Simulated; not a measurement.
Capacitances from the charging energies.

Inverse problem. A double dot with total capacitances C1, C2 and mutual capacitance Cm has EC1 = q^2 C2/(C1 C2 - Cm^2), EC2 = q^2 C1/(C1 C2 - Cm^2), ECm = q^2 Cm/(C1 C2 - Cm^2). Find C1, C2 and Cm.

Constants: q = 1.602176634e-19 C. Results are converted to the units shown.

EC1, EC2 and ECm (meV): [2.8196621, 2.7108589, 0.50713347]

Answer. The capacitance matrix is q^2 times the inverse of the energy matrix.

C1 = 58.8 aF
C2 = 61.2 aF
Cm = 11.0 aF

Numbers from a small program (`OMP_NUM_THREADS=1 python calculate.py 2470015 2470016 out.jsonl`; about 0.01 s on one thread of a shared Intel Xeon 2.30GHz).
